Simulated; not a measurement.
# Image-sensor pixel with a pinned photodiode, signal and noise: what changes with what

A buried n layer between a heavily doped p+ surface layer and a p layer is emptied into a floating diffusion, read through a source follower with correlated double sampling (reset noise cancelled). One-dimensional abrupt junctions; no blooming, lag or crosstalk.

Inputs (values chosen for the exercise); material values close to those of silicon: temperature T = 313 K; band gap Eg = 1.1 eV; relative permittivity of the semiconductor eps_r = 11.7; conduction-band density of states at T Nc = 2.99e19 cm^-3; valence-band density of states at T Nv = 2.87e19 cm^-3; photodiode area A = 17 um^2; doping of the buried n layer Nn = 1.3e17 cm^-3; thickness of that layer a = 190 nm; doping of the p layer below Np = 6e15 cm^-3; built-in voltage Vb = 0.8 V; floating-diffusion capacitance Cf = 1.3 fF; usable swing of the floating diffusion dV = 1 V; source-follower gain As = 0.88; read noise at the output vn = 97 uV; absorption coefficient (light near 500 nm) al = 1.15 1/um; optical loss before the silicon Rf = 0.3; dead layer x1 = 0.08 um; depth of collection x2 = 2.5 um; generation lifetime tg = 0.0047 s; depleted depth Wd = 1.4 um; diffusion dark flux per ni^2 Jd = 1.1e7 x 1e-20 cm^4/s; gain non-uniformity pr = 0.6 %; exposure ti = 5 ms; photons on the photodiode per exposure Ph = 120.

Constants: q = 1.602176634e-19 C, kB = 1.380649e-23 J/K, Vt = kB T/q, eps0 = 8.8541878128e-14 F/cm where lengths are in cm. Results are converted to the units shown.

Each table varies one quantity; the others keep the values above.

## Signal-to-noise ratio against light level

conversion gain CG = q As/Cf; read noise in electrons vn/CG. QE = (1 - Rf)[exp(-al x1) - exp(-al x2)]. ni = sqrt(Nc Nv) exp(-Eg/(2 Vt)), Eg in volts; dark rates ni Wd A/tg (generation) and Jd ni^2 A (diffusion). Signal S = QE Ph; variance = S + dark rate x ti + (vn/CG)^2 + (pr S)^2; SNR = 20 log10(S/noise). The slope is d ln(S/noise)/d ln S.

Results:

| Ph | S (electrons) | noise (electrons) | SNR (dB) | slope |
|---|---|---|---|---|
| 1.7 | 1.018 | 1.734 | -4.625 | 0.8307 |
| 5.1 | 3.055 | 2.246 | 2.671 | 0.6972 |
| 16 | 9.584 | 3.402 | 8.995 | 0.5858 |
| 48 | 28.75 | 5.547 | 14.29 | 0.5318 |
| 150 | 89.85 | 9.598 | 19.43 | 0.5092 |
| 450 | 269.5 | 16.56 | 24.23 | 0.4989 |
| 4200 | 2516 | 52.40 | 33.63 | 0.4589 |
| 13000 | 7787 | 99.86 | 37.84 | 0.3906 |

Estimate the missing row, Ph = 1400.

Computed row:

| Ph | S (electrons) | noise (electrons) | SNR (dB) | slope |
|---|---|---|---|---|
| 1400 | 838.6 | 29.43 | 29.10 | 0.4865 |

With this row back in the table: The SNR rises from -4.63 to 37.8 dB, and the slope falls from 0.831 to 0.391: 1 where read and dark noise rule, 1/2 for photon shot noise, 0 at the ceiling 1/pr = 44.4 dB. Shot noise equals the noise floor at S = 1.99 electrons and the non-uniformity at S = 27800.

## Effect of the thickness of that layer

With k = 1 + Nn/Np, the two depletion regions meet at depth x = a sqrt(k)/(1 + sqrt(k)) from the p+ side; pinning voltage Vp = q Nn x^2/(2 eps0 eps_r) - Vb. Electrons in the diode at zero bias: Nn A [a - x0 (1 + 1/sqrt(k))], x0 = sqrt(2 eps0 eps_r Vb/(q Nn)). Floating-diffusion limit Cf dV/q; full well FW is the smaller of the two; conversion gain CG = q As/Cf; read noise in electrons vn/CG. Signal S = QE Ph; variance = S + dark rate x ti + (vn/CG)^2 + (pr S)^2; SNR = 20 log10(S/noise); dynamic range 20 log10(FW/noise at S = 0).

The same in every row: FW (electrons) = 8114.0; read noise (electrons) = 0.89438; QE = 0.59898; dark rate (electrons/s) = 237.90; SNR (dB) = 18.436; dynamic range (dB) = 75.197.

Effect of the thickness of that layer:

| a (nm) | Vp (V) |
|---|---|
| 140 | 0.54569 |
| 160 | 0.95763 |
| 180 | 1.4245 |
| 200 | 1.9463 |
| 230 | 2.8320 |
| 250 | 3.4911 |
| 280 | 4.5828 |

As a goes from 140 to 280 nm, the SNR stays at 18.4 dB and the dynamic range stays at 75.2 dB. Vp rises from 0.546 to 4.58 V and FW stays at 8110 electrons. For a = 230, 250, 280 Vp passes 2 V, too high to empty the diode fully into a floating diffusion at usual supplies.

## Effect of the floating-diffusion capacitance

Same model as above.

The same in every row: Vp (V) = 1.679; QE = 0.5990; dark rate (electrons/s) = 237.9.

Effect of the floating-diffusion capacitance:

| Cf (fF) | FW (electrons) | read noise (electrons) | SNR (dB) | dynamic range (dB) |
|---|---|---|---|---|
| 0.25 | 1560 | 0.1720 | 18.48 | 63.00 |
| 0.41 | 2559 | 0.2821 | 18.48 | 67.13 |
| 0.67 | 4182 | 0.4609 | 18.47 | 70.96 |
| 1.1 | 6866 | 0.7568 | 18.45 | 74.27 |
| 1.8 | 1.123e4 | 1.238 | 18.39 | 76.66 |
| 3 | 1.872e4 | 2.064 | 18.24 | 78.08 |
| 4.9 | 3.058e4 | 3.371 | 17.86 | 78.72 |
| 8 | 4.993e4 | 5.504 | 16.98 | 78.99 |

As Cf goes from 0.25 to 8 fF, the SNR falls from 18.5 to 17.0 dB and the dynamic range rises from 63.0 to 79.0 dB. FW rises from 1560 to 49900 electrons and the read noise rises from 0.172 to 5.50 electrons. While the floating diffusion limits FW both scale with Cf, so the dynamic range changes only through the dark shot noise, 1.1 electrons, which weighs less as the read noise grows; the diode takes over at Cf = 29.1 fF, beyond which only the noise grows.

Computed by a small program: `OMP_NUM_THREADS=1 python calculate.py 2630132 2630133 out.jsonl`, one thread of a shared Intel Xeon 2.30GHz, about 0.01 s for the whole run.
